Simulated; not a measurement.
Diffusion-limited precipitation (Ham) of oxygen in silicon, with curvature and internal gettering. Inputs raised by 5 %, one at a time. Computed by a small Python program. Command: `OMP_NUM_THREADS=1 python calculate.py 3001101 3001102 out.jsonl oxyprecip sens`. One thread of a shared host (Intel(R) Xeon(R) Processor @ 2.30GHz), about 0.02 s of CPU time with the checks.

N equal spheres grow from a supersaturated solution; each draws the steady flux of an isolated sphere, and the matrix concentration C falls as they grow.

Inputs (values chosen for the exercise, modelled on interstitial oxygen and iron in Czochralski silicon): oxygen concentration C0 = 1.1e+18 1/cm^3; solubility prefactor = 1e+23 1/cm^3; solubility energy = 1.53 eV; diffusion prefactor = 0.13 cm^2/s; diffusion energy = 2.53 eV; oxygen density in the precipitate C_p = 4.6e+22 1/cm^3; interface energy gamma = 0.51 J/m^2; precipitate density N = 3e+10 1/cm^3; starting radius r0 = 2.2 nm; temperature T = 800 C; time t = 0.86 h; metal diffusion prefactor = 0.0009 cm^2/s; metal diffusion energy = 0.664 eV; gettering temperature T_g = 500 C.

Constants: k_B = 8.617333262e-05 eV/K; k_B = 1.380649e-23 J/K.

Method:
- C* and D are prefactor x exp(-energy/(k_B T)); S = C0/C*; capillary length l = 2 gamma/(C_p k_B T); critical radius r_c = l/ln S (strain ignored).
- Temperatures in kelvin are T(C) + 273.15.
- Final radius without curvature: r_f = (r0^3 + 3 (C0 - C*)/(4 pi N C_p))^(1/3); time constant tau = 1/(4 pi N D r_f). Early law: r^2 = r0^2 + 2 D t (C0 - C*)/C_p.
- dr/dt = D (C - C* exp(l/r))/(C_p r), C = C0 - (4 pi/3) N C_p (r^3 - r0^3), integrated adaptively (tolerance 1e-10); oxygen precipitated = C0 - C, its share of the excess = (C0 - C)/(C0 - C*).
- The precipitates act as perfect sinks: tau_g = 1/(4 pi N r D_m) with r after the time t, D_m = prefactor x exp(-energy/(k_B T_g)); mean spacing N^(-1/3).

Runs:
```
input moved                          from         to  radius r (nm)  time constant tau (h)  critical radius r_c (nm)  gettering time tau_g (s)
base run                                -          -         2.7094                 751.58                   0.29190                    231.65
oxygen concentration C0 (1/cm^3)  1.1e+18  1.155e+18         2.7327                 739.39                   0.28915                    229.68
diffusion prefactor (cm^2/s)         0.13     0.1365         2.7324                 715.79                   0.29190                    229.70
interface energy gamma (J/m^2)       0.51     0.5355         2.7093                 751.58                   0.30649                    231.66
precipitate density N (1/cm^3)      3e+10   3.15e+10         2.7094                 727.53                   0.29190                    220.62
time t (h)                           0.86      0.903         2.7324                 751.58                   0.29190                    229.70
solubility prefactor (1/cm^3)       1e+23   1.05e+23         2.7092                 751.65                   0.29470                    231.67
solubility energy (eV)               1.53     1.6065         2.7123                 750.74                   0.25134                    231.40
```

Exponents ln(y'/y) / ln(x'/x):
```
input                    radius r  time constant tau  critical radius r_c  gettering time tau_g
oxygen concentration C0     0.175             -0.335               -0.194                -0.175
diffusion prefactor         0.173             -1.000                0.000                -0.173
interface energy gamma     -0.001              0.000                1.000                 0.001
precipitate density N       0.000             -0.667                0.000                -1.000
time t                      0.173              0.000                0.000                -0.173
solubility prefactor       -0.002              0.002                0.196                 0.002
solubility energy           0.022             -0.023               -3.066                -0.022
```

Among the inputs moved here: radius r answers most in size to oxygen concentration C0 (exponent +0.175), and about equally to diffusion prefactor (+0.173), time t (+0.173); its exponent is below 0.0005 for precipitate density N. Its exponent 0.000 in precipitate density N: particles grow independently. Time constant tau answers most in size to diffusion prefactor (exponent -1.000), next to precipitate density N (-0.667); its exponent is below 0.0005 for interface energy gamma, time t. Its exponent -0.667 in precipitate density N: tau goes as 1/(N r_f), with r_f as N^(-1/3). Critical radius r_c answers most in size to solubility energy (exponent -3.066), next to interface energy gamma (+1.000); its exponent is below 0.0005 for diffusion prefactor, precipitate density N, time t. Its exponent +1.000 in interface energy gamma: Gibbs-Thomson. Gettering time tau_g answers most in size to precipitate density N (exponent -1.000), next to oxygen concentration C0 (-0.175). Its exponent -1.000 in precipitate density N: more sinks of the same size.

Caution (all rows): a critical radius of a few angstrom is a cluster of a few atoms, where a continuum interface energy is only a guide. Caution (all rows): one size class, no nucleation, no strain and no self-interstitials: real distributions coarsen, and the sinks work only while the metal is supersaturated.
